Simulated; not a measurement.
Comparisons within one model: quantum well in an electric field by finite differences. A value that a table varies takes the place of the one given here.

Finite differences on points z_i at the centres of cells of width h: H_ii = (c/h^2)(1/m_(i-1/2) + 1/m_(i+1/2)) + V_i, H_(i,i+1) = -(c/h^2)/m_(i+1/2), where m_(i+1/2) is the mean of the masses at the two points (the end values are repeated outwards), psi = 0 on the points beyond both ends, c = hbar^2/2m0. The field adds e F (z - z0) with z0 the middle of the structure; 1 kV/cm = 1e-5 eV/angstrom.

Constants: hbar^2/2m0 = 3.80998211 eV angstrom^2.

Values chosen for the exercise (near those of a GaAs well in AlAs, Gamma valley only: the X edge of AlAs, about 0.2 eV up, is left out; shifted at random, so the results belong to these values and not to a real crystal):
```
symbol  value                                                      unit      meaning
layers  ((36, 1.013, 0.146), (48, 0, 0.0671), (36, 1.013, 0.146))            each layer: thickness in angstrom, band edge in eV, mass in m0
hf      0.75                                                       angstrom  cell width of the fine grid
Fs      (0, 83.3, 167, 250, 333, 417, 500)                         kV/cm     fields
F       300                                                        kV/cm     field along z
Lw      48                                                         angstrom  well width
Lb      36                                                         angstrom  each outer barrier
V0      1.013                                                      eV        barrier height
mw      0.0671                                                     m0        mass in the well
mb      0.146                                                      m0        mass in the barriers
```

## Stark shift

Fine grid. Perturbation theory: dE1 = e F z_11 - beta (e F)^2 with beta = sum_j z_1j^2/(E_j - E_1) over the 13 next levels at zero field, z from z0.

Levels against field:
```
F (kV/cm)  E1 (eV)  E2 (eV)  dE1 (meV)  second order (meV)  <z - z0> (angstrom)  E2 - E1 (meV)
0           0.1156   0.4748       0.00                0.00                  0.0          359.2
83.3        0.1153   0.4749      -0.29               -0.29                 -0.7          359.6
167         0.1144   0.4750      -1.17               -1.17                 -1.4          360.6
250         0.1130   0.4754      -2.61               -2.62                 -2.1          362.4
333         0.1110   0.4758      -4.61               -4.64                 -2.8          364.8
417         0.1084   0.4763      -7.20               -7.28                 -3.4          367.9
500         0.1053   0.4769     -10.31              -10.46                 -4.1          371.6
```

z_11 = 0.00 angstrom
beta = 418.5 angstrom^2/eV

At zero field the state is centred, so the shift starts as F^2; it turns linear only if the state is pulled to one side. At 500 kV/cm E1 has moved by -10.31 meV, where second order gives -10.46 meV; they differ by 1.5 % there. The electron moves by -4.1 angstrom, against the rise of the potential. E2 - E1 grows with the field; the ends are 359.2 and 371.6 meV.

## Order of mass and momentum

Fine grid. Hermitian kinetic operators m^a p m^b p m^a with 2a + b = -1: H_ii = (c/h^2) m_i^(2a) (m_(i-1/2)^b + m_(i+1/2)^b) + V_i, H_(i,i+1) = -(c/h^2) m_i^a m_(i+1)^a m_(i+1/2)^b; BenDaniel-Duke is a = 0. The halved form has H_ii = 2c/(h^2 m_i) + V_i and H_(i,i+1) = -(c/2h^2)(1/m_i + 1/m_(i+1)). The shifts are measured against BenDaniel-Duke; the last column repeats E1 with cells of hf/4.

Levels (eV):
```
operator                             E1      E2  E1 - E1(BDD) (meV)  E1 at hf/4
BenDaniel-Duke                   0.1118  0.4756                 0.0      0.1120
(1/m) p^2 + p^2 (1/m), halved   -0.0144  0.1723              -126.2     -5.2130
m^(-1/2) p^2 m^(-1/2)            0.1595  0.5944                47.6      0.1596
m^(-1/4) p m^(-1/2) p m^(-1/4)   0.1362  0.5335                24.4      0.1365
one mass, the smallest           0.1364  0.5341                24.6      0.1365
```

The three forms m^a p m^b p m^a span 47.6 meV in E1, 13 % of E2 - E1; they differ only at the mass steps (largest to smallest mass 2.18), where m^a psi is the continuous quantity. Dropping the mass step altogether moves E1 by +24.6 meV. Refining the grid moves the halved form by -5198.7 meV, against at most 0.25 meV for the other three: at an abrupt step it has no limit as the grid is refined.

## What each parameter does

Three layers: barrier, well, barrier; fine grid. The Stark shift is E1(F) - E1(0). Each row changes one parameter from the base and keeps the others.

Results:
```
case              E1 (eV)  E2 - E1 (meV)  Stark shift (meV)  <z - z0> (angstrom)
base               0.1118          363.8              -3.75                -2.48
Lw = 36 angstrom   0.1682          529.7              -1.71                -1.14
Lb = 48 angstrom   0.1118          363.7              -3.75                -2.48
V0 = 1.216 eV      0.1185          381.9              -3.40                -2.25
mw = 0.0772 m0     0.1046          335.0              -3.87                -2.57
mb = 0.1168 m0     0.1189          372.9              -3.59                -2.38
F = 150 kV/cm      0.1146          360.4              -0.94                -1.25
```

The largest shifts from the base row, up to three for each result and ties (the steps differ in size, so this ranks the rows, not the parameters). E1 (eV): Lw +0.0564, mw -0.0072, mb +0.0071; unchanged at the printed digits by Lb. E2 - E1 (meV): Lw +166.0, mw -28.7, V0 +18.2. Stark shift (meV): F +2.81, Lw +2.03, V0 +0.35; unchanged at the printed digits by Lb. <z - z0> (angstrom): Lw +1.34, F +1.23, V0 +0.23; unchanged at the printed digits by Lb.

A small program; command `OMP_NUM_THREADS=1 python calculate.py 1251622 1251623 out.jsonl`; about 0.02 s on one thread of a shared Intel(R) Xeon(R) Processor @ 2.30GHz.
